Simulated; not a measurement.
Formation energy of a charged point defect from supercell energies. Changing the dielectric constant eps. Computed by a small Python program. Command: `OMP_NUM_THREADS=1 python calculate.py 3011056 3011057 out.jsonl formation sweep`. One thread of a shared host (Intel(R) Xeon(R) Processor @ 2.30GHz), about 0.01 s of CPU time with the checks.

The host is a compound AB. Making the defect adds n_A = -1, n_B = 0 atoms to the cell. All total energies are inputs. E_F is counted from the valence-band maximum (VBM); x = 0 is A-rich and x = 1 B-rich growth.

Inputs (values chosen for the exercise, with gap and screening modelled on GaP): gap E_g = 2.24 eV; E_VBM of the host cell = 6.561 eV; potential alignment dV = -0.0082 eV; cell length L = 19.7 angstrom; mu_A of the pure element = -1.334 eV; formation enthalpy dH of AB = -1.07 eV; growth condition x = 0.55; Fermi level E_F = 1.22 eV; temperature T = 1000 K; site density N_s = 4.5e+22 cm^-3.

Defect: vacancy of A. Supercell lattice: fcc.

charge states q: [3, 2, 1, 0]

E(defect, q) - E(host), in the order of q (eV): [-17.061, -9.777, -2.474, 5.92]

Constants: e^2/(4 pi eps_0) = 14.39964548 eV angstrom; k_B = 8.617333262e-05 eV/K.

Method:
- dmu_A = x dH and dmu_B = (1 - x) dH, so that dmu_A + dmu_B = dH; mu = mu(element) + dmu.
- The reservoir term is sum n_i mu_i.
- Image-charge correction of a point charge in a neutralising background: E_corr = q^2 alpha e^2/(4 pi eps_0) / (2 eps L), alpha = 2.888282 for a fcc array with L the cube root of the volume.
- E_f(q, E_F) = [E(defect, q) - E(host)] - sum n_i mu_i + q (E_VBM + dV + E_F) + E_corr(q).
- eps(q/q-1) = E_f(q - 1, 0) - E_f(q, 0).
- E_f(q, E_F) = E_f(q, 0) + q E_F.
- c_q = N_s exp(-E_f(q, E_F)/k_B T), with all degeneracy factors one and no vibrational entropy.

One run for each value:
```
dielectric constant eps  level (+3/+2) (eV)  level (+1/0) (eV)  lowest formation energy (eV)
4.0                                -0.58829             1.5773                        3.6402
5.3                                -0.26464             1.6420                        3.5755
7.1                                -0.01217             1.6925                        3.5250
9.5                                 0.17563             1.7301                        3.4874
13.0                                0.32520             1.7600                        3.4575
17.0                                0.42073             1.7791                        3.4384
22.0                                0.49129             1.7932                        3.4243
30.0                                0.55527             1.8060                        3.4115
```

Over the rows, level (+3/+2) (eV) rises from -0.588 to 0.555; level (+1/0) (eV) rises from 1.58 to 1.81 (exponent d ln y / d ln x 0.14 between the first rows and 0.023 between the last); lowest formation energy (eV) falls from 3.64 to 3.41 (exponent d ln y / d ln x -0.064 between the first rows and -0.012 between the last). The cell energies are held while eps moves, so this shows how much hangs on the correction, which scales as q^2/eps; a kink in the lowest E_f marks a level crossing E_F.

Caution (rows 4.00, 5.30, 7.10, 9.50, 13.0): the largest image-charge correction in these energies, q^2 alpha e^2/(8 pi eps_0 eps L) with alpha = 2.888282, exceeds a quarter of the gap; the point-charge term alone is then a rough estimate, usually too large for a charge that is spread out.

Extremes, crossings and ranges named in words are read from the listed rows.
